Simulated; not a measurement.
# Crystal pulling from the melt: segregation, interface stability, heat balance and point-defect regime, step by step

A worked calculation. Computed by a small Python program that keeps every step. Command: `OMP_NUM_THREADS=1 python calculate.py 3002373 3002374 out.jsonl pull walk`. One thread of a shared host (Intel(R) Xeon(R) Processor @ 2.30GHz), about 0.01 s of CPU time with the checks. Intermediate numbers are printed to about 6 digits and carried at full precision; extremes and crossings named in words are read from the listed rows.

A dilute solute; steady pulling with a flat interface unless it is found unstable.

Inputs (values chosen for the exercise, modelled on aluminium in silicon): equilibrium coefficient k0 = 0.0021; initial melt concentration C0 = 2e+17 1/cm^3; diffusivity in the melt D = 0.00012 cm^2/s; kinematic viscosity nu = 0.0031 cm^2/s; crystal rotation = 2 rpm; pull rate V = 0.73 mm/min; gradient in the melt G_L = 17 K/cm; solid conductivity k_S = 22.1 W/(m K); melt conductivity k_L = 54.7 W/(m K); latent heat per volume L = 4190 J/cm^3; melting point T_m = 1685 K; interface energy gamma = 0.33 J/m^2; frozen fraction g = 0.14; critical ratio xi_c = 0.14 mm^2/(min K).

Loss from the melt surface: none.

Constants: k_B = 1.380649e-23 J/K.

## Boundary layer and effective coefficient

delta = 1.61 D^(1/3) nu^(1/6) omega^(-1/2), omega = 2 pi rpm/60; k_eff = k0/[k0 + (1 - k0) exp(-V delta/D)] (Burton, Prim and Slichter); the melt at the interface is enriched by k_eff/k0.

boundary layer delta = 662.599 micrometre

V delta/D = 0.671801

k_eff = 0.00410305

enrichment at the interface = 1.95383

k_eff has moved 0.2 % of the way from k0 to 1. A 10 % ripple of V gives striations of 6.69 % in C_s, since d ln k_eff/d ln V = (1 - k_eff) V delta/D.

## Concentration at the frozen fraction g

Axial profile: C_s = k_eff C0 (1 - g)^(k_eff - 1); bulk melt C_L = C_s/k_eff. Usable fraction: the g at which C_s has changed by 30 % from its first value (0.99 at most).

C_s = 9.53606e+14 1/cm^3

C_L = 2.32414e+17 1/cm^3

usable fraction = 0.231600

C_s rises along the crystal.

## Heat balance and the ratio V/G

k_S G_S = k_L G_L + L V; the largest rate for this G_S, with G_L = 0, is k_S G_S/L. Voronkov: the crystal grows vacancy-rich if V/G_S > xi_c and interstitial-rich if below; at fixed G_L the neutral rate solves V = xi_c G_S(V).

gradient in the solid G_S = 65.1440 K/cm

largest rate = 2.06160 mm/min

V/G_S = 0.112059 mm^2/(min K)

neutral pull rate = 1.05642 mm/min

V/G_S is 0.80 xi_c: interstitials survive and can form dislocation loops. Latent heat makes up 35 % of the flux.

## Constitutional supercooling

Liquidus slope per concentration (van 't Hoff): |m| = k_B T_m^2 (1 - k0)/L. Solute gradient at the interface: G_C = (V/D) C_s (1 - k0)/k0. Constitutional supercooling sets in when |m| G_C > G_L. Critical C_s from the equality.

|m| = 9.33590e-21 K cm^3

|m| G_C = 0.0428927 K/cm

critical C_s = 3.77950e+17 1/cm^3

ratio |m| G_C/G_L = 0.00252310

The interface is stable by this test, with a margin of 400.

## Morphological stability

Liquidus slope per concentration (van 't Hoff): |m| = k_B T_m^2 (1 - k0)/L. Solute gradient at the interface: G_C = (V/D) C_s (1 - k0)/k0. Constitutional supercooling sets in when |m| G_C > G_L. Mullins-Sekerka for a thick solute layer: a ripple of wave number w grows if S(w) = -Gam w^2 - G* + |m| G_C (w* - V/D)/(w* - (1 - k0) V/D) > 0, Gam = gamma T_m/L, G* = (k_S G_S + k_L G_L)/(k_S + k_L), w* = V/(2D) + sqrt((V/(2D))^2 + w^2). The critical C_s is that at which the maximum of S over w is zero.

critical C_s, Mullins-Sekerka = 6.86793e+17 1/cm^3

wavelength at onset = 1950.27 micrometre

ratio to the constitutional value = 1.81715

The full theory allows 1.82 times more solute: the weighted gradient G* replaces G_L, and capillarity and lateral diffusion help. At g the interface is stable. Caution: the onset wavelength exceeds the stirred boundary layer, so flow cuts off the solute field assumed in this theory.

## Along the crystal

Axial profile: C_s = k_eff C0 (1 - g)^(k_eff - 1); bulk melt C_L = C_s/k_eff.

Axial profile:
```
g     C_s (1/cm^3)  C_s/C_s(0)  the same for k0, no loss  C_s over constitutional limit  C_s over Mullins-Sekerka limit
0.00   8.20609e+14      1.0000                    1.0000                      0.0021712                       0.0011948
0.20   1.02482e+15      1.2489                    1.2494                      0.0027115                       0.0014922
0.40   1.36482e+15      1.6632                    1.6649                      0.0036111                       0.0019872
0.60   2.04382e+15      2.4906                    2.4952                      0.0054077                       0.0029759
0.75   3.26382e+15      3.9773                    3.9884                      0.0086356                       0.0047523
0.85   5.42831e+15      6.6150                    6.6402                      0.0143625                       0.0079038
0.92   1.01519e+16     12.3711                   12.4339                      0.0268603                       0.0147815
0.97   2.69629e+16     32.8572                   33.0888                      0.0713398                       0.0392591
```

C_s changes by a factor 32.9 up to g = 0.97, against 33.1 for k0 without loss. Neither limit is reached.

Checks made by the program: the striation formula against a difference (relative difference below 1e-10).
